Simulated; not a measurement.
Worked calculation: carrier lifetime from Shockley-Read-Hall, radiative, Auger and surface recombination. Computed by a small Python program that keeps every step. Command: `OMP_NUM_THREADS=1 python calculate.py 3005006 3005007 out.jsonl lifetime walk`. One thread of a shared host (Intel(R) Xeon(R) Processor @ 2.30GHz), about 0.01 s of CPU time with the checks. Intermediate numbers are printed to about 5 digits and carried at full precision; extremes and crossings named in words are read from the listed rows.

Energies are counted from the top of the valence band. Boltzmann statistics, full ionisation, and equal excess densities of electrons and holes.

Inputs (values chosen for the exercise, with bands modelled on 4H-SiC): gap E_g = 3.19 eV; electron mass m_e = 0.405 m_0; valleys M_c = 3; hole mass m_h = 2.01 m_0; temperature T = 350 K; doping N = 7e+15 cm^-3; trap level E_t = 1.38 eV; trap density N_t = 1.9e+11 cm^-3; electron cross-section sigma_n = 5.6e-15 cm^2; hole cross-section sigma_p = 4.3e-14 cm^2; radiative coefficient B = 4.4e-14 cm^3/s; Auger coefficient C_n = 1.1e-30 cm^6/s; Auger coefficient C_p = 8.5e-31 cm^6/s; excess density dn = 3.1e+17 cm^-3; generation rate G = 7.6e+19 cm^-3 s^-1; diffusion coefficient D = 6.9 cm^2/s.

Doping: n-type. Surface term: none.

Constants: m_0 = 9.1093837015e-31 kg; k_B = 1.380649e-23 J/K; h = 6.62607015e-34 J s; k_B = 8.617333262e-05 eV/K.

## Equilibrium densities

N_c = 2 M_c (2 pi m_e k_B T/h^2)^(3/2) and N_v = 2 (2 pi m_h k_B T/h^2)^(3/2), masses in units of m_0. n_i = sqrt(N_c N_v) exp(-E_g/2 k_B T); majority density N/2 + sqrt(N^2/4 + n_i^2), minority density n_i^2 over it.

N_c = 2.4451e+19 cm^-3

N_v = 9.0113e+19 cm^-3

n_i = 5.0647e-04 cm^-3

n_0 = 7.00e+15 cm^-3

p_0 = 3.6644e-23 cm^-3

## Capture times and SRH densities

v = sqrt(3 k_B T/m) with m_e or m_h; tau_n0 = 1/(sigma_n v_n N_t), tau_p0 = 1/(sigma_p v_p N_t); n1 = N_c exp(-(E_g - E_t)/k_B T), p1 = N_v exp(-E_t/k_B T).

v_n = 1.9823e+07 cm/s

v_p = 8.8980e+06 cm/s

tau_n0 = 4.7413e-05 s

tau_p0 = 1.3756e-05 s

n1 = 2.1156e-07 cm^-3

p1 = 1.2124 cm^-3

n1 and p1 are both far below the doping: the level acts as a deep recombination centre.

## Lifetimes at the given injection

With n = n_0 + dn, p = p_0 + dn and U/dn = 1/tau: (n p - n_i^2)/dn = n_0 + p_0 + dn = s; 1/tau_SRH = s/[tau_p0 (n + n1) + tau_n0 (p + p1)]; 1/tau_rad = B s; 1/tau_Aug = (C_n n + C_p p) s; the rates add. Radiative efficiency = tau_eff/tau_rad; effective diffusion length = sqrt(D tau_eff).

tau_SRH at dn = 6.0121e-05 s

tau_rad at dn = 7.1695e-05 s

tau_Aug at dn = 5.1528e-06 s

effective lifetime at dn = 4.4514e-06 s

radiative efficiency at dn = 0.062088

effective diffusion length at dn = 55.421 micrometre

Auger recombination carries 86 % of the rate; dn/N = 44 is high injection. Caution: beyond low injection D should be the ambipolar coefficient.

## Steady state under generation

dn solves dn/tau_eff(dn) = G (60 bisections in ln dn between 1e-2 and 1e22 cm^-3); the splitting of the quasi-Fermi levels is k_B T ln(n p/n_i^2).

steady excess density = 1.7449e+15 cm^-3

lifetime in the steady state = 2.2959e-05 s

quasi-Fermi splitting under G = 2.6233 eV

The splitting, an upper bound for e V_oc, is 82 % of the gap.

## Lifetime against injection

Rows stop below half the smaller effective density of states.

Lifetimes (s):
```
dn (cm^-3)         SRH   radiative       Auger   effective  radiative efficiency  fastest channel
1.00e+10    1.3756e-05  3.2467e-03  1.8553e-02  1.3688e-05               0.00422              SRH
1.00e+11    1.3756e-05  3.2467e-03  1.8552e-02  1.3688e-05               0.00422              SRH
1.00e+12    1.3763e-05  3.2463e-03  1.8546e-02  1.3694e-05               0.00422              SRH
1.00e+13    1.3823e-05  3.2421e-03  1.8480e-02  1.3754e-05               0.00424              SRH
1.00e+14    1.4424e-05  3.2010e-03  1.7840e-02  1.4347e-05               0.00448              SRH
1.00e+15    1.9682e-05  2.8409e-03  1.2953e-02  1.9517e-05               0.00687              SRH
1.00e+16    4.1646e-05  1.3369e-03  2.1626e-03  3.9647e-05               0.02966              SRH
1.00e+17    5.8067e-05  2.1240e-04  4.6107e-05  2.2926e-05               0.10794            Auger
1.00e+18    6.0839e-05  2.2569e-05  5.0725e-07  4.9209e-07               0.02180            Auger
1.00e+19    6.1135e-05  2.2711e-06  5.1226e-09  5.1106e-09               0.00225            Auger
```

tau_SRH goes from 1.38e-5 s at low injection (the minority capture time, 1.38e-5 s) to 6.11e-5 s in the last row; at high injection it tends to tau_n0 + tau_p0 = 6.12e-5 s. Ruling channel by row: SRH from 1e10, Auger from 1e17 cm^-3. The radiative efficiency peaks at 0.108 near 1e17 cm^-3, below which non-radiative terms of first order take a larger share and above which Auger recombination does.

## Where in the gap a trap does harm

Low injection: tau = [tau_p0 (n_0 + n1) + tau_n0 (p_0 + p1)]/(n_0 + p_0). Depleted region (n = p = 0): generation lifetime tau_g = (tau_p0 n1 + tau_n0 p1)/n_i. n1 = N_c exp(-(E_g - E_t)/k_B T), p1 = N_v exp(-E_t/k_B T).

The same trap at other energies:
```
E_t (eV)  SRH lifetime (s)  generation lifetime (s)
0.191            0.0010984               1.4992e+16
0.478            0.0000138               1.1047e+12
0.798            0.0000138               2.7254e+07
1.116            0.0000138               7.1851e+02
1.436            0.0000138               1.7727e-02
1.595            0.0000138               9.8186e-05
1.755            0.0000138               1.4430e-03
2.074            0.0000138               5.6563e+01
2.392            0.0000138               2.1455e+06
2.712            0.0000138               8.6962e+10
2.999            0.0000991               1.1802e+15
```

The SRH lifetime (other channels left aside) stays within 10 % of its least value, among these rows, from E_t = 0.478 to 2.712 eV. The generation lifetime has a sharp minimum, among these rows at 1.595 eV and exactly at 1.633 eV, where tau_p0 n1 = tau_n0 p1, since generation needs two thermal jumps and the larger one rules.

Checks made by the program: n1 p1 = n_i^2 (relative difference below 1e-10).
